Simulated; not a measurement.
# Worked calculation: interface traps by the conductance method, one level

Computed by a small program: `OMP_NUM_THREADS=1 python calculate.py 2030128 2030129 out.jsonl`, one thread of a shared Intel Xeon 2.30GHz, about 0.01 s for the whole run. Printed values are rounded.

MOS capacitor on an n-type substrate; psi is the band bending, negative in depletion; only majority carriers are counted. The traps exchange electrons with the conduction band; their admittance lies in parallel with Cd, and that pair in series with Cox and Rs. w = 2 pi f.

Parameters, values chosen for the exercise; band and dielectric values close to those of In0.53Ga0.47As:

| symbol | value | unit | meaning |
|---|---|---|---|
| T | 300 | K | temperature |
| eps_r | 14 |  | relative permittivity |
| Nd | 8.8e15 | cm^-3 | donor density |
| EOT | 3.9 | nm | equivalent oxide thickness |
| ps | -0.323 | V | band bending psi |
| sn | 3.4e-16 | cm^2 | capture cross-section for electrons |
| vth | 5.9e7 | cm/s | thermal velocity |
| Nt | 8e10 | cm^-2 | density of the level |
| Rs | 0.077 | ohm cm^2 | series resistance times area |
| ft | 0.33 |  | occupation of the level at this bias |
| f | 190 | Hz | signal frequency |

Constants: q = 1.602176634e-19 C, kB = 1.380649e-23 J/K, Vt = kB T/q, eps0 = 8.8541878128e-14 F/cm where lengths are in cm. Results are converted to the units shown.

Range of the model: In a narrow-gap semiconductor minority carriers respond as well once the bending nears the inversion point; they are left out.

## Capacitances and time constant

Cox = 3.9 eps0/EOT, LD = sqrt(eps0 eps_r Vt/(q Nd)), u = psi/Vt, Cd = (eps0 eps_r/(sqrt(2) LD)) |exp(u) - 1|/sqrt(exp(u) - u - 1); ns = Nd exp(u); tau = ft/(sn vth ns), Cit = q Nt ft (1 - ft)/Vt.

Cox = 885.419 nF/cm^2
Cd = 54.2290 nF/cm^2
ns = 3.29854e10 cm^-3
tau = 4.98725e-4 s
Cit = 109.621 nF/cm^2

## Parallel conductance and capacitance

With x = w tau: Gp/w = Cit x/(1 + x^2), Cp = Cd + Cit/(1 + x^2).

x = 0.595381
Gp/w = 48.1857 nF/cm^2
Cp = 135.162 nF/cm^2

The peak of Gp/w lies at x = 1 with the height 0.5 Cit; this frequency gives 0.440 Cit.

## What the bridge reads

Z = Rs + 1/(i w Cox) + 1/(Gp + i w Cp); the bridge reads 1/Z = Gm + i w Cm.

Cm = 118.969 nF/cm^2
Gm/w = 36.1883 nF/cm^2

## Extraction from the readings

Ignoring Rs: Gp/w = w Cox^2 Gm/[Gm^2 + w^2 (Cox - Cm)^2].

extracted Gp/w = 48.1871 nF/cm^2

The uncorrected series resistance makes this within 0.01 % of the true Gp/w.
